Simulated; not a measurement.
Inputs raised by 5 %, one at a time: gas equilibrium in the Si-H-Cl system over solid silicon: deposition, etching and selectivity. Computed by a small Python program. Command: `OMP_NUM_THREADS=1 python calculate.py 3019582 3019583 out.jsonl sicl sens`. One thread of a shared host (Intel(R) Xeon(R) Processor @ 2.30GHz), about 0.5 s of CPU time with the checks.

Ideal gas over pure silicon; species H2, HCl, SiCl4, SiHCl3, SiH2Cl2, SiCl2; Cl2 and SiH4 are negligible. Pressures in bar.

Inputs (values chosen for the exercise, modelled on the Si-H-Cl system): temperature T = 1270 K; pressure p = 0.1 bar; source per H2 in the feed y_s = 0.016; HCl per H2 in the feed y_h = 0; start: log10 p(HCl)/bar = -2; largest number of steps = 60.

Silicon source: SiH2Cl2.

dH of formation from Si, H2, Cl2 (kJ/mol): HCl -94.45, SiCl4 -660, SiHCl3 -496.5, SiH2Cl2 -324.8, SiCl2 -170.5

dS of formation (J/(mol K)): HCl 6, SiCl4 -131, SiHCl3 -104, SiH2Cl2 -92.7, SiCl2 36.3

Constants: R = 8.314462618 J/(mol K).

Method:
- Per H2: Cl = 2 y_s + y_h, H = 2 + 2 y_s + y_h, Si = y_s. Cl/H is conserved; Si/Cl is not.
- K_i = exp[-(dH_i - T dS_i)/(R T)]. Eliminating Cl2 with HCl, a species SiH_a Cl_c has p = K_i K_HCl^(-c) p(HCl)^c p(H2)^((a - c)/2) =: Q_i p(HCl)^c p(H2)^((a - c)/2).
- Two unknowns: for a trial p(HCl), p(H2) follows from the sum of pressures = p; the residual is r = log10[(sum c p)/(2 p(H2) + sum a p)] - log10(Cl/H), the sums running over all species with c chlorine and a hydrogen atoms, HCl included.
- Newton steps in log10 p(HCl) with a backward difference of 1e-6; where no p(H2) fits (a dash) the trial is lowered by 0.5 and later steps stay below it, by halving; the larger root for p(H2) is taken; stop at |r| < 1e-10.
- (Si/Cl) in equilibrium = sum of silicon species/(sum c p). Yield = 1 - (Si/Cl)eq/(Si/Cl)feed: positive for deposition, negative for etching. The feed is at the boundary when y_s/(Cl per H2) equals the equilibrium ratio.

Runs:
```
input moved                     from      to  Si/Cl in equilibrium  share of chlorine as HCl
base run                           -       -              0.086974                   0.80469
temperature T (K)               1270  1333.5              0.084511                   0.82312
pressure p (bar)                 0.1   0.105              0.087488                   0.80277
source per H2 in the feed y_s  0.016  0.0168              0.090251                   0.79635
```

Exponents ln(y'/y) / ln(x'/x):
```
input                          Si/Cl in equilibrium  share of chlorine as HCl
temperature T                                -0.589                     0.464
pressure p                                    0.121                    -0.049
source per H2 in the feed y_s                 0.758                    -0.213
```

Among the inputs moved here: Si/Cl in equilibrium answers most in size to source per H2 in the feed y_s (exponent +0.758), next to temperature T (-0.589). Share of chlorine as HCl answers most in size to temperature T (exponent +0.464), next to source per H2 in the feed y_s (-0.213).
